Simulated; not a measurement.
Inside a calculation. Model: speciation in dilute and buffered hydrofluoric acid, oxide etch rate and bath loading. Computed by a small Python program that keeps every step. Command: `OMP_NUM_THREADS=1 python calculate.py 3120822 3120823 out.jsonl hfetch walk`. One thread of a shared host (Intel(R) Xeon(R) Processor @ 2.30GHz), about 0.01 s of CPU time with the checks. Intermediate numbers are printed to about 7 digits and carried at full precision; extremes and crossings named in words are read from the listed rows.

Concentrations stand for activities, NH4+ and Cl- are spectators, and water ionisation is neglected. H, F and HF2 denote the ions H+, F- and HF2-. The base temperature is 298 K.

Inputs (values chosen for the exercise, of the order of those for thermal oxide at room temperature):
```
quantity                            value            unit
HF added                              0.5           mol/L
NH4F added                              0           mol/L
HCl added                               0           mol/L
K1 = [H][F]/[HF]                 0.000729           mol/L
K2 = [HF2]/([HF][F])                 3.47           L/mol
K3 = [H2F2]/[HF]^2                      0           L/mol
rate constant of neutral HF k_a       8.6  nm L/(min mol)
rate constant of HF2 k_b               50  nm L/(min mol)
activation energy                    0.43              eV
temperature error                     2.8               K
oxide removed per wafer                14              nm
wafer diameter                         15              cm
bath volume                            40               L
wafers processed                      200               -
```

Constants: k_B = 8.617333262e-05 eV/K.

## One trial

Fluoride balance: [HF] + [F] + 2 [HF2] + 2 [H2F2] = HF added + NH4F added. Acid balance: [H] + [HF] + [HF2] + 2 [H2F2] = HF added + HCl added. For a trial [H], [HF] = [H][F]/K1, and the fluoride balance is a quadratic in [F]. Take pH = 3. The residual is the left side of the acid balance less the right.

[F] = 0.1362746 mol/L

[HF] = 0.1869336 mol/L

[HF2] = 0.08839586 mol/L

[H2F2] = 0 mol/L

residual = -0.2236705 mol/L

The residual is negative, so the pH lies below 3.

## Bisection in pH

Ten halvings of the interval from -1 to 7; a positive residual moves the lower end up.

Steps:
```
step       low      high  trial pH  residual (mol/L)
1     -1.00000  7.000000  3.000000     -2.236705e-01
2     -1.00000  3.000000  1.000000      9.052717e-02
3      1.00000  3.000000  2.000000     -5.775849e-02
4      1.00000  2.000000  1.500000      4.458870e-03
5      1.50000  2.000000  1.750000     -2.611772e-02
6      1.50000  1.750000  1.625000     -1.099483e-02
7      1.50000  1.625000  1.562500     -3.357384e-03
8      1.50000  1.562500  1.531250      5.216642e-04
9      1.53125  1.562500  1.546875     -1.424255e-03
10     1.53125  1.546875  1.539062     -4.530014e-04
```

## Equilibrium

The root is refined to 1e-13 in pH = -log10 [H].

pH = 1.535428

[F] = 0.01133163 mol/L

[HF] = 0.4530406 mol/L

[HF2] = 0.01781390 mol/L

[H2F2] = 0 mol/L

The largest share of the fluorine, 91 %, is in HF.

## Etch rate

Rate = k_a ([HF] + 2 [H2F2]) + k_b [HF2], an empirical two-term form. Time = oxide/rate; a temperature error changes the rate by exp((E_a/k_B)(1/298 - 1/(298 + error))) - 1.

etch rate = 4.786844 nm/min

share of HF2 in the rate = 18.60715 %

etch time = 175.4810 s

rate change from the temperature error = 16.86730 %

## Trading HF for NH4F at fixed fluoride

Total fluoride is held at HF + NH4F added, without HCl; x is the share added as HF.

Against x:
```
x           pH  [F] (mol/L)  [HF] (mol/L)  [HF2] (mol/L)  rate (nm/min)
0.05  4.816173    0.4596585     0.0096280     0.01535676       0.850639
0.15  4.211745    0.3823311     0.0322083     0.04273033       2.413508
0.30  3.696319    0.2768097     0.0764073     0.07339148       4.326677
0.40  3.411808    0.2150792     0.1143044     0.08530820       5.248428
0.50  3.141181    0.1612763     0.1598313     0.08944620       5.846859
0.60  2.872289    0.1157562     0.2130725     0.08558567       6.111707
0.75  2.447933    0.0624288     0.3052987     0.06613625       5.932381
0.90  1.941059    0.0256328     0.4027257     0.03582077       5.254479
1.00  1.535428    0.0113316     0.4530406     0.01781390       4.786844
```

[HF2] is largest at x = 0.5 and the rate at x = 0.6 among these rows; HF2 needs both HF and F. At its best the mixture etches 1.28 times as fast as HF alone.

## Bath loading

Loading: SiO2 + 6 HF -> 2 H + SiF6(2-) + 2 H2O. With y mol/L of oxide dissolved, 6 y of fluoride is bound and 4 y of acid is used up: the balances use fluoride - 6 y and acid - 4 y. y = wafers x area x thickness x 0.03745 mol/cm^3/volume, one face of each wafer.

oxide dissolved y = 0.04632573 mmol/L

pH after loading = 1.534880

rate after loading = 4.783403 nm/min

change of the rate = -0.07188040 %

Checks made by the program: charge balance [H] + [NH4] = [F] + [HF2] + [Cl] (relative difference below 1e-10).
